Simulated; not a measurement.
# Worked calculation: p-channel MOS with a buried SiGe layer: buried and surface channels

Computed by a small program: `OMP_NUM_THREADS=1 python calculate.py 2042170 2042171 out.jsonl`, one thread of a shared Intel Xeon 2.30GHz, about 0.03 s for the whole run. Printed values are rounded.

Gate, insulator, undoped silicon cap (tc), undoped SiGe layer (tw), n-type body with full ionisation. One permittivity for all semiconductor layers. u is the upward band bending at the top of the SiGe layer, where the buried holes p2 sit as a sheet; the surface holes p1 sit at the insulator. Each sheet is one two-dimensional band: p = D Vt ln(1 + exp(eta)), D = m m0 q/(pi hbar^2). E0 = Eg - Vt ln(Nc/Nd) is the height of the Fermi level above the valence edge in the neutral body. Cox = eps0 eox/tox.

Inputs (values chosen for the exercise); band and dielectric values close to those of silicon:
```
symbol,value,unit,meaning
T,200,K,temperature
Eg,1.12,eV,band gap
eps_r,11.7,,relative permittivity
Nc,1.53e19,cm^-3,conduction-band density of states at T
eox,3.9,,relative permittivity of the gate insulator (close to silicon dioxide)
tox,4.2,nm,insulator thickness
Nd,2.6e17,cm^-3,donor density of the body below the channel
Vfb,0.43,V,flat-band voltage
x,0.41,,germanium fraction of the buried layer
kv,0.74,eV,valence-band offset per unit of x
tc,5.1,nm,silicon cap thickness
tw,5.6,nm,thickness of the SiGe layer
m1,0.6,m0,density-of-states mass of holes at the surface
m2,0.36,m0,density-of-states mass of holes in the SiGe
u1,63,cm^2/(V s),hole mobility at the surface
u2,160,cm^2/(V s),hole mobility in the SiGe
Eq,0.02,eV,"quantisation energy, taken equal in both channels"
Vg,-0.86,V,gate voltage
```

Constants: q = 1.602176634e-19 C, kB = 1.380649e-23 J/K, hbar = 1.054571817e-34 J s, m0 = 9.1093837015e-31 kg, Vt = kB T/q, eps0 = 8.8541878128e-14 F/cm where lengths are in cm. Results are converted to the units shown.

Range of the model: Fixed quantisation energies and sheet charges are rough: real levels rise with the field, and thin caps let the two channels merge.

## Starting value

u = 0.77 V.

u at the start = 0.77 V

## Iteration 1: new u

Depletion below the SiGe: u - Vt = q Nd W^2/(2 eps0 eps_r) + q Nd W tw/(eps0 eps_r); N_dep = Nd W; eta2 = (u + kv x - Eq - E0)/Vt; us = u + q (N_dep + p2) tc/(eps0 eps_r); eta1 = (us - Eq - E0)/Vt; Vg = Vfb - us - q (N_dep + p1 + p2)/Cox. Newton step u(new) = u - (Vg(u) - Vg)/s, s = dVg/du by central differences over 1e-6 V.

W = 55.84428 nm
N_dep = 1.451951e12 cm^-2
p2 = 2.083795e12 cm^-2
us = 1.048886 V
p1 = 1.125617e12 cm^-2
Vg(u) = -1.527249 V
s = -109.5873
u after iteration 1 = 0.7639113 V

## Iteration 2: new u

As before.

W = 55.59735 nm
N_dep = 1.445531e12 cm^-2
p2 = 1.618215e12 cm^-2
us = 1.005568 V
p1 = 1.029072e11 cm^-2
Vg(u) = -1.192655 V
s = -27.98630
u after iteration 2 = 0.7520249 V

## Iteration 3: new u

As before.

W = 55.11241 nm
N_dep = 1.432923e12 cm^-2
p2 = 9.361235e11 cm^-2
us = 0.9388862 V
p1 = 2.173785e9 cm^-2
Vg(u) = -0.9709673 V
s = -13.88632
u after iteration 3 = 0.7440338 V

## Course of the iteration

Stop when the step is below 1e-10 V, or after 40 iterations.

Course of the iteration:
```
iteration	u before the step (V)	step (V)
1	0.77	-6.09e-3
2	0.7639113	-0.0119
3	0.7520249	-7.99e-3
4	0.7440338	-1.54e-3
5	0.7424948	-4.95e-5
6	0.7424454	-4.94e-8
7	0.7424453	-4.90e-14
```

Converged in 7 iterations.

## Hole sheets and mean mobility

converged u = 0.7424453 V

Depletion below the SiGe: u - Vt = q Nd W^2/(2 eps0 eps_r) + q Nd W tw/(eps0 eps_r); N_dep = Nd W; eta2 = (u + kv x - Eq - E0)/Vt; us = u + q (N_dep + p2) tc/(eps0 eps_r); eta1 = (us - Eq - E0)/Vt; Vg = Vfb - us - q (N_dep + p1 + p2)/Cox. Share p2/(p1 + p2); mean mobility (u1 p1 + u2 p2)/(p1 + p2); field in the cap q (N_dep + p2)/(eps0 eps_r).

p2 = 5.773718e11 cm^-2
p1 = 2.304217e8 cm^-2
share in the SiGe = 99.96011 %
mean mobility = 159.9613 cm^2/(V s)
field in the cap = 0.3093276 MV/cm
drop across the cap = 0.1577571 V

The drop across the cap is 0.520 of the offset kv x = 0.303 eV, so the surface is the shallower well for holes.
